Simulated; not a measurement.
Monte Carlo simulation of one carrier in a uniform electric field: one step, computed by a small program.

The force e F acts along +z. Flights end at the constant total rate Gamma; the part of Gamma that the real rates do not fill is self-scattering, which leaves k unchanged. One valley, no impurities and no intervalley scattering.

Question. Scattering event 2. Parabolic band: E = hbar^2 k^2/(2 m), speed v = hbar k/m, states per spin, volume and energy g(E) = m k/(2 pi^2 hbar^2). Masses are multiplied by m_0 and all formulas are in SI units. Phonon occupation N_q = 1/(exp(hbar w/(k_B T)) - 1). Acoustic deformation potential (elastic, equipartition, absorption and emission together): 1/tau = 2 pi k_B T D_A^2 g(E)/(hbar rho v_l^2). Polar optical, unscreened: W = e^2 w (1/eps_inf - 1/eps_s) m (1 + 2 alpha E') ln|(k + k')/(k - k')| / (4 pi eps_0 hbar^2 k), times N_q for absorption (E' = E + hbar w) and N_q + 1 for emission (E' = E - hbar w > 0), with alpha = 0 for a parabolic band; mean cosine of the angle <cos> = (k^2 + k'^2)/(2 k k') - 1/ln|(k + k')/(k - k')|. Choice: with cumulative rates in the order acoustic, absorption, emission, the process is the first whose sum exceeds r2 Gamma; if none, self-scattering. Final state: E' = E, E + hbar w or E - hbar w gives k'. Isotropic processes: cos(theta) = 1 - 2 r3 from the z axis, phi = 2 pi r4, k' (sin theta cos phi, sin theta sin phi, cos theta). Polar processes: cos(b) = [1 + xi - (1 + 2 xi)^r3]/xi, xi = 2 k k'/(k - k')^2, b from the old direction n; new direction cos b n + sin b (cos phi e1 + sin phi e2), e1 = (z x n)/|z x n|, e2 = n x e1. Use row 2 of the random numbers.

Inputs (values chosen for the exercise, modelled on ZnO):
```
quantity                             value    unit
effective mass m                      0.28     m_0
static permittivity eps_s              8.1       -
high-frequency permittivity eps_inf    3.7       -
density rho                           5610  kg/m^3
sound velocity v_l                    6570     m/s
acoustic deformation potential D_A     8.2      eV
optical phonon energy hbar w            73     meV
lattice temperature T                  350       K
```

Crystal: polar. Band: parabolic.

k at the end of the flight (1/nm): -0.0001058  -0.0446776  -0.7796327

Random numbers (0.02 to 0.98, from up to 60 sets tried for early real events), one row a flight:
```
       r1      r2      r3      r4
1  0.4260  0.0325  0.0700  0.7575
2  0.6907  0.2441  0.4903  0.2041
3  0.5979  0.9419  0.6727  0.5335
4  0.7034  0.6204  0.9284  0.9306
5  0.0980  0.7995  0.8423  0.5928
6  0.2797  0.2081  0.7340  0.2703
7  0.5290  0.7952  0.4109  0.0465
```

Gamma = 201.0592 1e12/s

Constants: hbar = 1.054571817e-34 J s; m_0 = 9.1093837015e-31 kg; e = 1.602176634e-19 C; k_B = 1.380649e-23 J/K; hbar = 6.582119569e-16 eV s; eps_0 = 8.8541878128e-12 F/m; k_B = 8.617333262e-05 eV/K.

Give: cumulative rates; r2 Gamma; process chosen; k after event 2, the start of the next flight.

Answer.

cumulative rates (1e12/s): acoustic 1.86, absorption 21.83, emission 109.44

r2 Gamma = 49.079 1e12/s

Process chosen: emission

k after event 2, the start of the next flight (1/nm): 0.07114  -0.24719  -0.08471

Run time: the run behind this needed 2.8 s of wall time on one thread of Intel Xeon at 2.3 GHz. The host was shared with other jobs.
